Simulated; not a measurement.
Worked calculation: Schottky barrier with interface states (Cowley-Sze model), image lowering and contact resistance. Computed by a small Python program that keeps every step. Command: `OMP_NUM_THREADS=1 python calculate.py 3021730 3021731 out.jsonl pinning walk`. One thread of a shared host (Intel(R) Xeon(R) Processor @ 2.30GHz), about 0.01 s of CPU time with the checks. Intermediate numbers are printed to about 6 digits and carried at full precision; extremes and crossings named in words are read from the listed rows.

An n-type semiconductor under a metal. The barrier lies between the Schottky-Mott limit phi_M - chi and the Bardeen limit E_g - E_n, E_n being the neutrality level of the interface states; the space-charge term of the full Cowley-Sze expression is left out.

Inputs (values chosen for the exercise, with gap, mass and screening modelled on ZnO): gap E_g = 3.38 eV; electron affinity chi = 4.34 eV; metal work function phi_M = 5 eV; neutrality level E_n above the valence band = 2.06 eV; optical dielectric constant eps_opt = 3.75; dielectric constant eps_s = 8.1; electron mass m_e = 0.274 m_0; valleys M_c = 1; donor density N = 9.4e+16 cm^-3; temperature T = 300 K; reverse bias V_r = 3.4 V.

Pinning factor from: Moench relation.

Constants: k_B = 8.617333262e-05 eV/K; m_0 = 9.1093837015e-31 kg; k_B = 1.380649e-23 J/K; h = 6.62607015e-34 J s; eps_0 = 8.8541878128e-12 F/m; e = 1.602176634e-19 C; hbar = 1.054571817e-34 J s.

## Pinning factor and barrier

S = 1/(1 + 0.1 (eps_opt - 1)^2), an empirical relation for metal-induced gap states. phi_B = S (phi_M - chi) + (1 - S)(E_g - E_n); the hole barrier is E_g - phi_B.

pinning factor S = 0.569395

Schottky-Mott barrier = 0.66 eV

Bardeen barrier = 1.32 eV

barrier phi_B = 0.944199 eV

hole barrier = 2.43580 eV

The contact is partly pinned.

## Depletion layer and image lowering under reverse bias

N_c = 2 M_c (2 pi m_e k_B T/h^2)^(3/2); xi = E_c - E_F solves N = N_c F_1/2(-xi/k_B T) (bisection; full ionisation). F_1/2(eta) = (2/sqrt(pi)) int_0^infinity sqrt(x)/(1 + exp(x - eta)) dx, by the trapezoid rule in t = sqrt(x) with step 0.02 up to t = 12 (for eta < -12 by exp(eta) - exp(2 eta)/2^(3/2)). V_bi = phi_B - xi; W = sqrt(2 eps_s eps_0 (V_bi + V_r - k_B T/e)/(e N)); field at the metal E_m = e N W/(eps_s eps_0); image lowering sqrt(e E_m/(4 pi eps_s eps_0)).

N_c = 3.59913e+18 cm^-3

xi = 0.0939959 eV

built-in voltage V_bi = 0.850203 V

depletion width W = 200.582 nm

field E_m = 421209 V/cm

image lowering = 0.0865331 eV

## Thermionic current

A* = 4 pi e m_e M_c k_B^2/h^3 (a simple valley count); J_s = A* T^2 exp(-phi/k_B T). J_0 uses phi_B; the reverse current uses phi_B less the image lowering, times 1 - exp(-V_r/k_B T).

Richardson constant A* = 32.9275 A cm^-2 K^-2

J_0 = 4.07334e-10 A/cm^2

thermionic reverse current = 1.15782e-08 A/cm^2

Image lowering raises the reverse current by a factor 28.4.

## Tunnelling scale and contact resistivity

E_00 = (e hbar/2) sqrt(N/(m_e eps_s eps_0)), E_0 = E_00 coth(E_00/k_B T); scaling form of the contact resistivity rho_c = (k_B/(e A* T)) exp(phi_B/E_0), which is the thermionic result when E_00 << k_B T and keeps only the leading exponential of tunnelling when E_00 >> k_B T; image lowering is left out of it.

E_00 = 0.00382097 eV

E_00/k_B T = 0.147802

E_0 = 0.0260400 eV

contact resistivity rho_c = 4.87575e+07 ohm cm^2

With the usual bounds 0.5 and 5 on E_00/k_B T the regime is thermionic emission; so large a rho_c means a blocking contact.

## Choosing the metal

The formulas are those given above.

Against work function:
```
phi_M (eV)  Schottky-Mott (eV)  phi_B (eV)  J_0 (A/cm^2)  rho_c (ohm cm^2)
4.34                      0.00     0.56840   8.37770e-04       2.63293e+01
4.57                      0.23     0.69936   5.28542e-06       4.02350e+03
4.80                      0.46     0.83032   3.33452e-08       6.14849e+05
5.03                      0.69     0.96128   2.10372e-10       9.39577e+07
5.25                      0.91     1.08655   1.65423e-12       1.15381e+10
5.48                      1.14     1.21751   1.04364e-14       1.76318e+12
5.71                      1.37     1.34847   6.58425e-17       2.69439e+14
5.94                      1.60     1.47943   4.15394e-19       4.11742e+16
```

A span of 1.60 eV in work function moves the barrier by 0.911 eV (slope S = 0.569) and rho_c by 15.2 decades. The barrier equals its Schottky-Mott value only at phi_M = chi + E_g - E_n = 5.66 eV, where the interface states are neutral.

## Doping the contact

Regimes: thermionic below E_00/k_B T = 0.5, field emission above 5.

Against doping:
```
N (cm^-3)  1e10/sqrt(N)   E_00/k_B T  rho_c (ohm cm^2)                     regime
1.00e+16    1.00000e+02  4.82076e-02       6.16974e+07        thermionic emission
1.00e+17    3.16228e+01  1.52446e-01       4.79512e+07        thermionic emission
1.00e+18    1.00000e+01  4.82076e-01       4.76647e+06        thermionic emission
3.00e+18    5.77350e+00  8.34980e-01       8.28145e+04  thermionic-field emission
1.00e+19    3.16228e+00  1.52446e+00       2.53317e+01  thermionic-field emission
3.00e+19    1.82574e+00  2.64044e+00       7.71174e-03  thermionic-field emission
1.00e+20    1.00000e+00  4.82076e+00       1.70055e-05  thermionic-field emission
3.00e+20    5.77350e-01  8.34980e+00       6.92407e-07             field emission
1.00e+21    3.16228e-01  1.52446e+01       9.57601e-08             field emission
```

Even over the thermionic rows rho_c falls by a factor 13, since the barrier is many E_0 high, and then it falls faster, by 14.8 decades in all; in field emission ln rho_c is linear in 1/sqrt(N). It passes below 1e-7 ohm cm^2 at N = 1e21 cm^-3 of those listed.

Checks made by the program: charge in the layer against the field (relative difference below 1e-10).
